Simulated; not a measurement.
# Interface traps by the conductance method, one level: effects of single changes

MOS capacitor on an n-type substrate; psi is the band bending, negative in depletion; only majority carriers are counted. The traps exchange electrons with the conduction band; their admittance lies in parallel with Cd, and that pair in series with Cox and Rs. w = 2 pi f.

Parameters, values chosen for the exercise; band and dielectric values close to those of silicon: temperature T = 300 K; relative permittivity eps_r = 11.8; donor density Nd = 2e16 cm^-3; equivalent oxide thickness EOT = 2 nm; band bending psi ps = -0.268 V; capture cross-section for electrons sn = 1.1e-16 cm^2; thermal velocity vth = 2.2e7 cm/s; density of the level Nt = 5e10 cm^-2; series resistance times area Rs = 0 ohm cm^2; occupation of the level at this bias ft = 0.41.

Constants: q = 1.602176634e-19 C, kB = 1.380649e-23 J/K, Vt = kB T/q, eps0 = 8.8541878128e-14 F/cm where lengths are in cm. Results are converted to the units shown.

Each table varies one quantity; the others keep the values above.

## Admittance against frequency

Cox = 3.9 eps0/EOT, LD = sqrt(eps0 eps_r Vt/(q Nd)), u = psi/Vt, Cd = (eps0 eps_r/(sqrt(2) LD)) |exp(u) - 1|/sqrt(exp(u) - u - 1); ns = Nd exp(u); tau = ft/(sn vth ns), Cit = q Nt ft (1 - ft)/Vt. With x = w tau: Gp/w = Cit x/(1 + x^2), Cp = Cd + Cit/(1 + x^2). Z = Rs + 1/(i w Cox) + 1/(Gp + i w Cp); the bridge reads 1/Z = Gm + i w Cm. Ignoring Rs: Gp/w = w Cox^2 Gm/[Gm^2 + w^2 (Cox - Cm)^2].

Results:
```
f (Hz),x,Gp/w (nF/cm^2),Cp (nF/cm^2),Cm (nF/cm^2),Gm/w (nF/cm^2),extracted Gp/w (nF/cm^2)
17,0.02876,2.154,158.0,144.8,1.808,2.154
37,0.06259,4.674,157.8,144.6,3.924,4.674
81,0.1370,10.08,156.7,143.7,8.474,10.08
180,0.3045,20.89,151.7,139.7,17.65,20.89
380,0.6428,34.10,136.2,126.8,29.28,34.10
830,1.404,35.42,108.4,102.6,31.35,35.42
1800,3.045,22.22,90.44,86.18,20.06,22.22
4000,6.767,10.84,84.74,80.84,9.850,10.84
8600,14.55,5.128,83.49,79.66,4.666,5.128
41000,69.36,1.081,83.16,79.34,0.9835,1.081
```

Estimate the missing row, f = 19000 Hz.

Computed row:
```
f (Hz),x,Gp/w (nF/cm^2),Cp (nF/cm^2),Cm (nF/cm^2),Gm/w (nF/cm^2),extracted Gp/w (nF/cm^2)
19000,32.14,2.330,83.21,79.39,2.121,2.330
```

With this row back in the table: Gp/w goes from 2.15 through a maximum of 35.4 (at f = 830 Hz among the rows listed) to 1.08 nF/cm^2; the exact peak is 37.5 nF/cm^2 at 591 Hz. Cp falls from 158 towards Cd = 83.1 nF/cm^2 as the traps cease to follow. Among the rows the measured Gm/w is largest at 830 Hz.

## Sensitivity to the trap density

Same model as above.

At the peak frequency, f = 591.13 Hz.

Result of one run:
```
Nt (cm^-2),Cit/Cox,Gp/w (nF/cm^2),Cm (nF/cm^2),Gm/w (nF/cm^2)
2e11,0.17366,149.92,214.19,115.70
```

What becomes of these results when the density of the level Nt is changed from 2e11 to 1.2e10 cm^-2, all else the same?

Result of the changed run:
```
Nt (cm^-2),Cit/Cox,Gp/w (nF/cm^2),Cm (nF/cm^2),Gm/w (nF/cm^2)
1.2e10,0.010420,8.9950,87.509,8.1065
```

The whole series:
```
Nt (cm^-2),Cit/Cox,Gp/w (nF/cm^2),Cm (nF/cm^2),Gm/w (nF/cm^2)
1.8e9,0.0015629,1.3493,80.550,1.2263
4.7e9,0.0040810,3.5231,82.528,3.1943
1.2e10,0.010420,8.9950,87.509,8.1065
3.1e10,0.026917,23.237,100.47,20.615
8e10,0.069464,59.967,133.79,51.086
2e11,0.17366,149.92,214.19,115.70
5.3e11,0.46020,397.28,418.24,235.51
1.4e12,1.2156,1049.4,807.72,337.26
```

Gp/w is proportional to Nt, while the reading Gm/w rises from 1.23 to 337 nF/cm^2, as Nt^(1.00) between the first two rows and Nt^(0.37) between the last two.

Numbers from a small program (`OMP_NUM_THREADS=1 python calculate.py 2030002 2030003 out.jsonl`; about 0.01 s on one thread of a shared Intel Xeon 2.30GHz).
